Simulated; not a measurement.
Inside a calculation. Model: AlGaN/GaN HEMT, charge control with polarisation charge.

A small program, `OMP_NUM_THREADS=1 python calculate.py 2180174 2180175 out.jsonl`; Intel Xeon 2.30GHz, shared host, one thread, about 0.01 s. Printed values are rounded.

A two-dimensional electron gas of density ns under a barrier. EF and the subbands are counted from the conduction-band edge of the channel at the interface. Two subbands of a triangular well with an infinite wall, parabolic band, no carriers in the barrier.

Inputs (values chosen for the exercise); material values close to those of AlGaN on GaN:
- T = 300 K (temperature)
- x = 0.27 (aluminium fraction of the barrier)
- d = 8.3 nm (barrier thickness)
- me = 0.22 m0 (electron mass in the channel)
- ec = 9.64 (relative permittivity of the channel)
- aG = 3.189 angstrom (lattice constant a of GaN)
- aA = 3.112 angstrom (lattice constant a of AlN)
- PG = -0.033 C/m^2 (spontaneous polarisation of GaN)
- PA = -0.088 C/m^2 (spontaneous polarisation of AlN)
- kG = -0.67 C/m^2 (e31 - e33 C13/C33 of GaN)
- kA = -0.88 C/m^2 (e31 - e33 C13/C33 of AlN)
- rel = 0.5 (degree of strain relaxation)
- b0 = 0.827 eV (barrier height at x = 0)
- b1 = 1.31 eV (rise of the barrier height with x)
- c1 = 1.66 eV (conduction-band offset per unit x)
- g1 = 0.51 (fall of the permittivity with x)
- eta = 0.6 (share of ns that counts in the confining field)
- Nb = 3e10 cm^-2 (depletion charge of the buffer)
- Vg = -0.83 V (gate voltage)

Constants: q = 1.602176634e-19 C, kB = 1.380649e-23 J/K, hbar = 1.054571817e-34 J s, m0 = 9.1093837015e-31 kg, Vt = kB T/q, eps0 = 8.8541878128e-14 F/cm where lengths are in cm, hbar^2/(2 m0) = 0.0380998212 eV nm^2. Results are converted to the units shown.

## Barrier and off voltage

Linear interpolation in x: a = aG + x (aA - aG); piezoelectric polarisation Ppz = 2 (1 - rel)((aG - a)/a)(kG + x (kA - kG)); interface charge sigma = -(x (PA - PG) + Ppz)/q (metal face, unstrained GaN); eb = ec - g1 x; phiB = b0 + b1 x; dEc = c1 x; Voff = phiB - dEc - q sigma d/(eps0 eb).

Ppz = -0.004768653 C/m^2
sigma = 1.224500e13 cm^-2
eb = 9.502300
Voff = -1.202896 V

## Starting value

ns = 1.4e12 cm^-2, about 0.6 of eps0 eb (Vg - Voff)/(q d).

ns at the start = 1.4e12 cm^-2

## Iteration 1: new ns

F = q (eta ns + Nb)/(eps0 ec) in eV/nm; E_k = a_k (C F^2/me)^(1/3), a_0 = 2.338107, a_1 = 4.087949, C = hbar^2/(2 m0); D = me m0 q/(pi hbar^2); ns = D Vt [ln(1 + exp((EF - E_0)/Vt)) + ln(1 + exp((EF - E_1)/Vt))], which gives EF = E_0 + Vt ln{2 s/[(1 + u) + sqrt((1 + u)^2 + 4 u s)]} with s = exp(ns/(D Vt)) - 1, u = exp((E_0 - E_1)/Vt). Substitution: ns(new) = eps0 eb (Vg - Voff - EF)/(q d) - Nb.

E_0 = 0.08388812 eV
E_1 = 0.1466701 eV
EF = 0.07459873 eV
ns after iteration 1 = 1.857287e12 cm^-2

## Iteration 2: new ns

As before.

E_0 = 0.1007084 eV
E_1 = 0.1760787 eV
EF = 0.1023599 eV
ns after iteration 2 = 1.681646e12 cm^-2

## Iteration 3: new ns

As before.

E_0 = 0.09442664 eV
E_1 = 0.1650956 eV
EF = 0.09214655 eV
ns after iteration 3 = 1.746265e12 cm^-2

## Course of the iteration

Stop when the step is below 1e-10 of the value, or after 30 iterations.

Course of the iteration:
```
iteration  ns before the step (cm^-2)  step (cm^-2)
1                              1.4e12       4.57e11
2                         1.857287e12      -1.76e11
3                         1.681646e12       6.46e10
4                         1.746265e12      -2.41e10
5                         1.722128e12        8.96e9
6                         1.731092e12       -3.34e9
7                         1.727756e12        1.24e9
8                         1.728996e12       -4.61e8
9                         1.728535e12        1.72e8
...                               ...           ...
15                        1.728660e12        4.55e5
16                        1.728660e12       -1.69e5
17                        1.728660e12        6.29e4
18                        1.728660e12       -2.34e4
19                        1.728660e12          8700
20                        1.728660e12         -3240
21                        1.728660e12          1200
22                        1.728660e12          -448
23                        1.728660e12           167
```

Converged in 23 iterations. At the solution the slope of the map is -(eps0 eb/(q d)) dEF/dns = -0.37: the steps alternate in sign and shrink by about that factor.

## Fermi level, second subband and capacitance

converged ns = 1.728660e12 cm^-2

F = q (eta ns + Nb)/(eps0 ec) in eV/nm; E_k = a_k (C F^2/me)^(1/3), a_0 = 2.338107, a_1 = 4.087949, C = hbar^2/(2 m0); D = me m0 q/(pi hbar^2); ns = D Vt [ln(1 + exp((EF - E_0)/Vt)) + ln(1 + exp((EF - E_1)/Vt))], which gives EF = E_0 + Vt ln{2 s/[(1 + u) + sqrt((1 + u)^2 + 4 u s)]} with s = exp(ns/(D Vt)) - 1, u = exp((E_0 - E_1)/Vt). Gate capacitance C = q dns/dVg = eps0 eb/(d + dd), dd = (eps0 eb/q) dEF/dns. dEF/dns by central differences over +/- 0.01 % of ns.

EF = 0.09492905 eV
share of the second subband = 7.886109 %
dd = 3.087215 nm
C = 0.7388563 uF/cm^2

The rise of EF with ns acts as 3.09 nm of extra barrier, 37.2 % of d. EF is 0.21 of the band offset dEc.
